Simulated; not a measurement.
Sublimation growth of silicon carbide: vapour species, transport through an inert gas, growth rate and heat balance: one step, computed by a small program.

One-dimensional transport from source to seed; both surfaces are in equilibrium with SiC and carbon. Silicon is in excess in the vapour, so the carbon flux sets the growth. Molar volume of SiC 12.47 cm^3/mol; masses 28.09, 68.18 and 52.11 g/mol for Si, Si2C and SiC2.

Question. Transport and growth rate. log10(p_i/Pa) = A_i - B_i/T. D = D0 (T_m/273)^n (1e5/p) at the mean temperature T_m. Flux of species i: J_i = (p_source - p_seed)/(R_d + R_i), R_d = k_B T_m L/D, R_i = 2 sqrt(2 pi m_i k_B T_m)/alpha for the two surfaces. Growth rate = (J_Si2C + 2 J_SiC2) V_m/N_A. Excess silicon = (J_Si + 2 J_Si2C + J_SiC2)/(J_Si2C + 2 J_SiC2) - 1.

Inputs (values chosen for the exercise, of the order of those over SiC in contact with graphite):

| quantity | value | unit |
|---|---|---|
| A(Si) | 12.79 | - |
| B(Si) | 27450 | K |
| A(Si2C) | 14.86 | - |
| B(Si2C) | 34170 | K |
| A(SiC2) | 15.14 | - |
| B(SiC2) | 34010 | K |
| seed temperature T | 2450 | K |
| source less seed temperature | 150 | K |
| gap L | 5.9 | cm |
| inert gas pressure p | 3800 | Pa |
| diffusivity at 273 K and 1e5 Pa | 0.093 | cm^2/s |
| temperature exponent of D | 1.74 | - |
| sticking coefficient alpha | 0.96 | - |
| boule length | 3.5 | cm |

Constants: k_B = 1.380649e-23 J/K; u = 1.6605390666e-27 kg; N_A = 6.02214076e+23 1/mol.

Give: D; R_d/R_i for SiC2; fluxes; growth rate; excess silicon per SiC grown; time for the boule at this rate.

Answer.

D = 117.41 cm^2/s

R_d/R_i for SiC2 = 610.77

fluxes (1/(cm^2 s)): Si 7.5368e+16, Si2C 2.5080e+16, SiC2 5.4987e+16

growth rate = 0.10067 mm/h

excess silicon per SiC grown = 0.33662

time for the boule at this rate = 347.65 h

Diffusion through the gas limits the rate. These fluxes carry 0.34 silicon atoms per SiC beyond what growth needs; they must escape or react with the walls, and the source is left rich in carbon.
